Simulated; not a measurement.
Inside a calculation. Model: formation energy of a charged point defect from supercell energies. Computed by a small Python program that keeps every step. Command: `OMP_NUM_THREADS=1 python calculate.py 3009822 3009823 out.jsonl formation walk`. One thread of a shared host (Intel(R) Xeon(R) Processor @ 2.30GHz), about 0.01 s of CPU time with the checks. Intermediate numbers are printed to about 6 digits and carried at full precision; extremes and crossings named in words are read from the listed rows.

The host is a compound AB. Making the defect adds n_A = -1, n_B = 0, n_X = 1 atoms to the cell. All total energies are inputs. E_F is counted from the valence-band maximum (VBM); x = 0 is A-rich and x = 1 B-rich growth.

Inputs (values chosen for the exercise, with gap and screening modelled on AlN): gap E_g = 5.99 eV; E_VBM of the host cell = 4.767 eV; potential alignment dV = 0.079 eV; dielectric constant eps = 8.83; cell length L = 12.2 angstrom; mu_A of the pure element = -2.967 eV; formation enthalpy dH of AB = -3.47 eV; growth condition x = 0.22; Fermi level E_F = 2.61 eV; temperature T = 1000 K; site density N_s = 2.1e+22 cm^-3; mu_X of the pure element = -6.997 eV; formation enthalpy of XB = -0.45 eV.

Defect: impurity X on an A site. Supercell lattice: fcc.

charge states q: [3, 2, 1, 0]

E(defect, q) - E(host), in the order of q (eV): [-23.831, -14.73, -4.951, 3.628]

Constants: e^2/(4 pi eps_0) = 14.39964548 eV angstrom; k_B = 8.617333262e-05 eV/K.

## Chemical potentials

dmu_A = x dH and dmu_B = (1 - x) dH, so that dmu_A + dmu_B = dH; mu = mu(element) + dmu. The impurity is held at its solubility limit: dmu_X = min(0, dH(XB) - dmu_B). The reservoir term is sum n_i mu_i.

dmu_A = -0.7634 eV

dmu_B = -2.7066 eV

dmu_X = 0 eV

sum n_i mu_i = -3.2666 eV

Here the pure element X, not the compound, caps mu_X.

## Image-charge corrections

Image-charge correction of a point charge in a neutralising background: E_corr = q^2 alpha e^2/(4 pi eps_0) / (2 eps L), alpha = 2.888282 for a fcc array with L the cube root of the volume.

E_corr (eV): (q=+3) 1.73733, (q=+2) 0.77215, (q=+1) 0.19304, (q=0) 0.00000

Caution: the largest image-charge correction in these energies, q^2 alpha e^2/(8 pi eps_0 eps L) with alpha = 2.888282, exceeds a quarter of the gap; the point-charge term alone is then a rough estimate, usually too large for a charge that is spread out.

## Formation energies at E_F = 0

E_f(q, E_F) = [E(defect, q) - E(host)] - sum n_i mu_i + q (E_VBM + dV + E_F) + E_corr(q).

E_f(q, 0) (eV): (q=+3) -4.28907, (q=+2) -0.99925, (q=+1) 3.35464, (q=0) 6.89460

Caution: E_f at E_F = 0 is negative for at least one charge state, so in equilibrium E_F cannot reach the valence-band maximum.

## Transition levels and the lower envelope

eps(q/q') = [E_f(q', 0) - E_f(q, 0)]/(q - q'). U of state q is eps(q/q-1) - eps(q+1/q). The stable state at each E_F is the lowest line E_f(q, 0) + q E_F.

One-electron levels above the VBM (eV):
```
level     energy  U of the state between this level and the next
(+3/+2)  3.28981                                         1.06407
(+2/+1)  4.35389                                        -0.81393
(+1/0)   3.53996                                               -
```

Stable states:
```
q   from E_F (eV)  to E_F (eV)
+3        0.00000      3.28981
+2        3.28981      3.94693
0         3.94693      5.99000
```

Stable in the gap, from the VBM up: +3, +2, 0. State +1 is never the lowest: its U is negative, so two such centres gain by exchanging an electron.

## The first and the last level

eps(q/q-1) = E_f(q - 1, 0) - E_f(q, 0).

level (+3/+2) = 3.28981 eV

level (+1/0) = 3.53996 eV

Caution: the one-electron levels are out of order (negative U): at least one middle charge state is skipped, and the transition past it moves two or more electrons at once.

## Concentrations at the given E_F and T

E_f(q, E_F) = E_f(q, 0) + q E_F. c_q = N_s exp(-E_f(q, E_F)/k_B T), with all degeneracy factors one and no vibrational entropy.

Charge states:
```
q   E_f (eV)  c_q (cm^-3)        share
+3   3.54093  2.99707e+04  9.99625e-01
+2   4.22075  1.12353e+01  3.74735e-04
+1   5.96464  1.82714e-08  6.09414e-13
0    6.89460  3.75807e-13  1.25345e-17
```

lowest formation energy = 3.54093 eV

total concentration = 29981.9 cm^-3

mean charge = 2.99963 e

State +3 holds 100.0 % of the defects.

## Fermi level and growth conditions

Each entry is the lowest E_f over q.

Lowest formation energy (eV):
```
E_F (eV)  stable q  A-rich, x = 0   x = 0.5  B-rich, x = 1
0.000           +3       -3.52567  -5.26067       -6.54567
0.749           +3       -1.27867  -3.01367       -4.29867
1.498           +3        0.96833  -0.76667       -2.05167
2.246           +3        3.21233   1.47733        0.19233
2.995           +3        5.45933   3.72433        2.43933
3.744           +2        7.25215   5.51715        4.23215
4.492            0        7.65800   5.92300        4.63800
5.241            0        7.65800   5.92300        4.63800
5.990            0        7.65800   5.92300        4.63800
```

Going from A-rich to B-rich growth shifts every line by -3.020 eV and moves no transition level. The slope of the envelope is the stable charge, so E_f is highest in the rows from E_F = 4.49 to 5.99 eV, where the neutral state is stable: the defect forms most easily in p-type material. Under A-rich growth E_f turns negative for part of the gap, so in equilibrium E_F cannot enter that part. Under B-rich growth E_f turns negative for part of the gap, so in equilibrium E_F cannot enter that part.

## What the corrections do to the levels

Levels eps(q/q-1) with the terms q dV and E_corr left out or kept.

Levels above the VBM (eV):
```
level      raw  with alignment  with image charge  with both
(+3/+2)  4.334           4.255            3.36881    3.28981
(+2/+1)  5.012           4.933            4.43289    4.35389
(+1/0)   3.812           3.733            3.61896    3.53996
```

Alignment moves every level by -dV = -0.079 eV. The image term moves eps(q/q-1) by (1 - 2q) E_corr(1): (+3/+2) by -0.965, (+2/+1) by -0.579, (+1/0) by -0.193 eV, donor levels down and acceptor levels up. It adds 2 E_corr(1) = 0.386 eV to every U.

Checks made by the program: envelope against a direct minimum on a grid (relative difference below 1e-10).
